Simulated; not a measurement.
Inside a calculation. Model: photoconductance decay in a wafer: bulk and surface recombination modes, and iron detection by pair splitting. Computed by a small Python program that keeps every step. Command: `OMP_NUM_THREADS=1 python calculate.py 3113981 3113982 out.jsonl pcd walk`. One thread of a shared host (Intel(R) Xeon(R) Processor @ 2.30GHz), about 0.01 s of CPU time with the checks. Intermediate numbers are printed to about 6 digits and carried at full precision; extremes and crossings named in words are read from the listed rows.

Both faces of the wafer have the same S; injection is low and all coefficients are constant. x runs from -W/2 to W/2.

Inputs (values chosen for the exercise, modelled on p-type silicon):

| quantity | value | unit |
|---|---|---|
| thickness W | 150 | micrometre |
| diffusivity D | 33.6 | cm^2/s |
| bulk lifetime tau_b without iron | 220 | microsecond |
| surface recombination velocity S | 1300 | cm/s |
| absorption coefficient alpha | 26 | 1/cm |
| iron density [Fe] | 3.3e+10 | 1/cm^3 |
| electron cross section of Fe_i | 8.5e-15 | cm^2 |
| effective electron cross section of FeB | 7.1e-16 | cm^2 |
| thermal velocity v_th | 1.1e+07 | cm/s |
| boron density N_A | 6.4e+15 | 1/cm^3 |
| storage temperature T | 300 | K |

Constants: k_B = 8.617333262e-05 eV/K.

## Newton steps for the first mode

h = S W/(2 D). Solve f(b) = b sin b - h cos b = 0 from b = (pi/2) sqrt(h/(h + pi^2/4)), with f'(b) = (1 + h) sin b + b cos b; four steps.

h = 0.290179

Steps:

| step | b | residual f(b) |
|---|---|---|
| 0 | 0.509552 | -4.76275e-03 |
| 1 | 0.513986 | 1.71795e-05 |
| 2 | 0.513970 | 2.19566e-10 |
| 3 | 0.513970 | 0 |
| 4 | 0.513970 | 0 |

## Decay rates of the even modes

Even modes cos(a x) obey b tan b = S W/(2 D) with b = a W/2, odd modes sin(a x) obey -b cot b = S W/(2 D); each decays at the rate 1/tau_b + D a^2.

The first four even modes: b, surface rate and decay time:

| n | b_n | surface rate D a^2 (1/s) | decay time (microsecond) |
|---|---|---|---|
| 0 | 0.51397 | 1.57795e+05 | 6.15991e+00 |
| 1 | 3.23116 | 6.23639e+06 | 1.60232e-01 |
| 2 | 6.32900 | 2.39269e+07 | 4.17859e-02 |
| 3 | 9.45546 | 5.34050e+07 | 1.87232e-02 |

## Effective lifetime

tau_eff is the decay time of the first mode. The surface time is 1/(D a^2) of that mode; shortcuts for it are W/(2 S), W^2/(pi^2 D) and their sum, whose error is sum/surface time - 1.

tau_eff = 6.15991 microsecond

surface time = 6.33735 microsecond

W/(2 S) = 5.76923 microsecond

W^2/(pi^2 D) = 0.678490 microsecond

error of the sum = 1.74162 %

tau_eff/tau_b = 0.0279996

The surfaces are slow against diffusion, so W/(2 S) is the larger part. tau_eff is only 0.028 of tau_b, so it understates the bulk lifetime.

## Weights of the modes

Light from one face makes n(x, 0) proportional to exp(-alpha (x + W/2)). Only even modes carry the thickness average: weight c_n = [sin b/b] int n cos(a x) dx / (int cos^2(a x) dx x mean n), with int exp(-alpha (x + W/2)) cos(a x) dx = [alpha cos b (1 - E) + a sin b (1 + E)]/(alpha^2 + a^2), E = exp(-alpha W), and int cos^2 = W/2 + sin(2 b)/(2 a).

weights c_0 to c_5: 0.998143  0.001700  0.000119  0.000024  0.000008  0.000003

## The decay curve

Mean density = sum_n c_n exp(-t/tau_n) over 60 modes; the local decay time is -1/(d ln n/dt).

Decay:

| t / (W^2/(pi^2 D)) | t (microsecond) | mean density/start | local decay time (microsecond) |
|---|---|---|---|
| 0.02 | 0.01357 | 0.997608 | 5.72054 |
| 0.05 | 0.03392 | 0.994093 | 5.80539 |
| 0.10 | 0.06785 | 0.988346 | 5.88984 |
| 0.20 | 0.13570 | 0.977128 | 5.98850 |
| 0.50 | 0.33925 | 0.944863 | 6.11033 |
| 1.00 | 0.67849 | 0.894064 | 6.15356 |
| 2.00 | 1.35698 | 0.800795 | 6.15980 |

The local decay time goes from 5.72 to 6.16 microsecond against tau_eff = 6.16.

## Iron from pair splitting

Low-injection rates add: 1/tau = 1/tau_eff + v_th sigma [Fe], with sigma of FeB before and of Fe_i after the pairs are split; [Fe] = C (1/tau_after - 1/tau_before), C = 1/(v_th (sigma_i - sigma_FeB)); a 1 % change needs about [Fe] = 0.01 C/tau_eff. The value for FeB is an effective one that includes re-emission from its level.

lifetime with pairs = 6.15014 microsecond

lifetime after splitting = 6.04501 microsecond

factor C = 1.16700e+13 microsecond/cm^3

drop of the lifetime = 1.70939 %

[Fe] for a 1 % change at this tau_eff = 1.89451e+10 1/cm^3

The other recombination paths cancel in the difference of rates, but they set how large the change is: 1.7 % asks for a careful measurement.

## Pairs form again

Association time tau_a = 5.7e5 (T/N_A) exp(0.66 eV/(k_B T)) s with T in K and N_A in 1/cm^3 (an empirical form); the unpaired share is exp(-t/tau_a).

tau_a = 54.4724 min

time until 5 % have paired = 167.644 s

time until 99 % have paired = 4.18091 h

Checks made by the program: Newton steps against bracketing (relative difference below 1e-10); sum of 400 weights (relative difference below 1e-10).
